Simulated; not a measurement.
Liquidus of a compound AB in a simple-solution melt, liquid-phase epitaxy and vapour pressures: one step, computed by a small program. Command: `OMP_NUM_THREADS=1 python calculate.py 3024107 3024108 out.jsonl liq35 walk`. One thread of a shared host (Intel(R) Xeon(R) Processor @ 2.30GHz), about 0.05 s of CPU time with the checks.

x is the atom fraction of B in the melt. The melt is a simple solution: R T ln gamma_B = W (1 - x)^2, R T ln gamma_A = W x^2, W = a + b T. The solid AB is stoichiometric.

Question. Layer thickness. Semi-infinite melt (Hsieh): step d = 2 dT sqrt(D t/pi)/(C_S m); ramp d = (4/3) c sqrt(D/pi) t^(3/2)/(C_S m); supercooling is their sum. A melt of depth w can give at most w (undercooling)/(C_S m).

Inputs (values chosen for the exercise, modelled on InP for the melt):

| quantity | value | unit |
|---|---|---|
| saturation temperature T | 1130 | K |
| step dT | 12 | K |
| cooling rate c | 0.24 | K/min |
| growth time t | 0.73 | min |
| diffusivity in the melt D | 3.9e-05 | cm^2/s |
| melt depth w | 7.6 | mm |

Growth programme: ramp cooling.

C_S = 1.978644e+22 1/cm^3

slope m = 4.152694e-20 K cm^3

Give: thickness d; largest thickness from this melt; sqrt(D t)/w.

Answer.

thickness d = 0.066293 micrometre

largest thickness from this melt = 1.6205 micrometre

sqrt(D t)/w = 0.054382

The layer uses 4 % of what the melt could give.
